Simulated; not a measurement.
From oxide share of the counts back to oxide thickness d: X-ray photoelectron analysis of a thin oxide on a semiconductor: attenuation lengths, thickness, angle series and band offsets. Computed by a small Python program. Command: `OMP_NUM_THREADS=1 python calculate.py 3113658 3113659 out.jsonl xps inv`. One thread of a shared host (Intel(R) Xeon(R) Processor @ 2.30GHz), about 0.01 s of CPU time with the checks.

The same element is seen in the oxide and in the substrate, at nearly the same kinetic energy; films are flat and uniform, and the work function is ignored.

Inputs (values chosen for the exercise, modelled on SiO2 on silicon): photon energy = 650 eV; binding energy of the core level = 99.4 eV; oxide density = 2.2 g/cm^3; oxide formula mass = 60.08 g/mol; valence electrons per oxide formula = 16; oxide gap = 8.74 eV; substrate density = 2.33 g/cm^3; substrate formula mass = 28.09 g/mol; valence electrons per substrate formula = 4; substrate gap = 1.12 eV; emission angle from the normal = 15 degrees; attenuation length over inelastic mean free path = 0.88; carbon overlayer = 0.75 nm.

Method:
- TPP-2M: lambda = E/(E_p^2 [b ln(c E) - C/E + D/E^2]) in angstrom, E_p = 28.8 sqrt(N_v rho/M), b = -0.10 + 0.944/sqrt(E_p^2 + E_g^2) + 0.069 rho^0.1, c = 0.191/sqrt(rho), U = N_v rho/M, C = 1.97 - 0.91 U, D = 53.4 - 20.8 U, with E = photon energy less binding energy in eV.
- Attenuation length L = factor x lambda.
- R_0 = (rho_o/M_o) L_o/((rho_s/M_s) L_s); peak ratio R = I_ox/I_sub = R_0 [exp(d/(L_o cos theta)) - 1]; hence d = L_o cos theta ln(1 + R/R_0). A carbon layer weakens both peaks alike, by exp(-d_C/(L_o cos theta)) if its L is taken equal to L_o. This R_0 leaves out intrinsic losses from the substrate peak, so calibrated values can be larger.

Problem. A run gave the result below. Find the oxide thickness d, known to lie between 2.2 and 5 nm.

oxide share of the counts = 0.7869863

Solution.

Each step takes the trial c = (a f_b - b f_a)/(f_b - f_a), f being the result less the target and a, b, c the logarithms of the listed values; c replaces end b, the old b replaces a if the sign of f changed, and otherwise f_a is halved.

Scan of the range:
```
oxide thickness d (nm)  oxide share of the counts
2.20                                     0.614998
2.52                                     0.673808
2.89                                     0.732289
3.32                                     0.788640
3.80                                     0.838779
4.36                                     0.883296
5.00                                     0.919899
```

False position (Illinois rule, in the logarithm of the input) inside the bracket:
```
step    end a    end b    trial  oxide share of the counts
1     2.89000  3.32000  3.30651                   0.787047
2     2.89000  3.30651  3.30553                   0.786930
3     3.30651  3.30553  3.30600                   0.786986
4     3.30553  3.30600  3.30600                   0.786986
```

Oxide share of the counts rises at every point of a 13-point scan of the range (every second point is shown), so one value fits; it is bracketed by 2.89 and 3.32. Answer: oxide thickness d = 3.306 nm.
